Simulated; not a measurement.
Photoconductance decay in a wafer: bulk and surface recombination modes, and iron detection by pair splitting. From lifetime after splitting back to iron density [Fe]. Computed by a small Python program. Command: `OMP_NUM_THREADS=1 python calculate.py 3110320 3110321 out.jsonl pcd inv`. One thread of a shared host (Intel(R) Xeon(R) Processor @ 2.30GHz), about 0.08 s of CPU time with the checks.

Both faces of the wafer have the same S; injection is low and all coefficients are constant. x runs from -W/2 to W/2.

Inputs (values chosen for the exercise, modelled on p-type silicon):

| quantity | value | unit |
|---|---|---|
| thickness W | 525 | micrometre |
| diffusivity D | 31.1 | cm^2/s |
| bulk lifetime tau_b without iron | 9.1 | microsecond |
| surface recombination velocity S | 7.6 | cm/s |
| electron cross section of Fe_i | 3.4e-15 | cm^2 |
| effective electron cross section of FeB | 6.7e-16 | cm^2 |
| thermal velocity v_th | 1.1e+07 | cm/s |

Method:
- Even modes cos(a x) obey b tan b = S W/(2 D) with b = a W/2, odd modes sin(a x) obey -b cot b = S W/(2 D); each decays at the rate 1/tau_b + D a^2.
- tau_eff is the decay time of the first mode. The surface time is 1/(D a^2) of that mode; shortcuts for it are W/(2 S), W^2/(pi^2 D) and their sum, whose error is sum/surface time - 1.
- Low-injection rates add: 1/tau = 1/tau_eff + v_th sigma [Fe], with sigma of FeB before and of Fe_i after the pairs are split; [Fe] = C (1/tau_after - 1/tau_before), C = 1/(v_th (sigma_i - sigma_FeB)); a 1 % change needs about [Fe] = 0.01 C/tau_eff. The value for FeB is an effective one that includes re-emission from its level.

Question. A run gave the result below. Find the iron density [Fe], known to lie between 8.6e+11 and 2.2e+12 1/cm^3.

lifetime after splitting = 6.234134 microsecond

Answer.

Each step takes the trial c = (a f_b - b f_a)/(f_b - f_a), f being the result less the target and a, b, c the logarithms of the listed values; c replaces end b, the old b replaces a if the sign of f changed, and otherwise f_a is halved.

Scan of the range:

| iron density [Fe] (1/cm^3) | lifetime after splitting (microsecond) |
|---|---|
| 8.60e+11 | 7.02528 |
| 1.01e+12 | 6.75890 |
| 1.18e+12 | 6.48042 |
| 1.38e+12 | 6.18081 |
| 1.61e+12 | 5.86879 |
| 1.88e+12 | 5.54044 |
| 2.20e+12 | 5.19591 |

False position (Illinois rule, in the logarithm of the input) inside the bracket:

| step | end a | end b | trial | lifetime after splitting (microsecond) |
|---|---|---|---|---|
| 1 | 1.18000e+12 | 1.38000e+12 | 1.34208e+12 | 6.23547 |
| 2 | 1.38000e+12 | 1.34208e+12 | 1.34300e+12 | 6.23414 |
| 3 | 1.38000e+12 | 1.34300e+12 | 1.34300e+12 | 6.23413 |
| 4 | 1.34300e+12 | 1.34300e+12 | 1.34300e+12 | 6.23413 |

Lifetime after splitting falls at every point of a 13-point scan of the range (every second point is shown), so one value fits; it is bracketed by 1.18e12 and 1.38e12. Answer: iron density [Fe] = 1.343e12 1/cm^3.
